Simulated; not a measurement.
Ellingham lines: oxide stability, oxygen pressures, gas ratios and reactions at interfaces. Changing the gas ratio supplied, reducing over oxidising. Computed by a small Python program. Command: `OMP_NUM_THREADS=1 python calculate.py 3006977 3006978 out.jsonl elling sweep`. One thread of a shared host (Intel(R) Xeon(R) Processor @ 2.30GHz), about 0.01 s of CPU time with the checks.

dG = dH - T dS with constant dH and dS, pure solids at unit activity unless said otherwise, pressures in bar. The gas reaction is 2 H2 + O2 -> 2 H2O. Melting, changes of phase, lower oxides and carbides, which would bend or add lines, are left out.

Inputs (values chosen for the exercise, modelled on Cr2O3 (oxide 1) and SiO2 (oxide 2)): dH of oxide 1 = -740.5 kJ/mol O2; dS of oxide 1 = -172 J/(mol K); dH of oxide 2 = -910.5 kJ/mol O2; dS of oxide 2 = -180 J/(mol K); dH of the gas reaction = -492 kJ/mol O2; dS of the gas reaction = -110 J/(mol K); temperature T = 750 K.

Reactions per mole of O2: 4/3 Cr + O2 -> oxide 1; Si + O2 -> oxide 2. Gas buffer: H2/H2O.

Constants: R = 8.314462618 J/(mol K).

Method. dG = dH - T dS; metal and oxide coexist at log10 p(O2) = dG/(R T ln 10). log10 p(O2) of the gas = dG_gas/(R T ln 10) - 2 log10(ratio); an oxide is in equilibrium with the ratio log10 r* = (dG_gas - dG_oxide)/(2 R T ln 10).

One run for each value:
```
gas ratio supplied, reducing over oxidising  log10 p(O2) of the gas  log10 p(O2) of oxide 1  log10 p(O2) of oxide 2
1.00e-03                                                    -22.520                 -42.588                 -54.010
3.00e-02                                                    -25.474                 -42.588                 -54.010
1.00e+00                                                    -28.520                 -42.588                 -54.010
3.00e+01                                                    -31.474                 -42.588                 -54.010
1.00e+03                                                    -34.520                 -42.588                 -54.010
3.00e+04                                                    -37.474                 -42.588                 -54.010
1.00e+06                                                    -40.520                 -42.588                 -54.010
3.00e+07                                                    -43.474                 -42.588                 -54.010
1.00e+09                                                    -46.520                 -42.588                 -54.010
```

Over the rows, log10 p(O2) of the gas falls from -22.5 to -46.5; log10 p(O2) of oxide 1 does not change; log10 p(O2) of oxide 2 does not change. Each decade of the ratio moves p(O2) of the gas by two decades; the gas reduces an oxide once its p(O2) lies below that of the oxide.
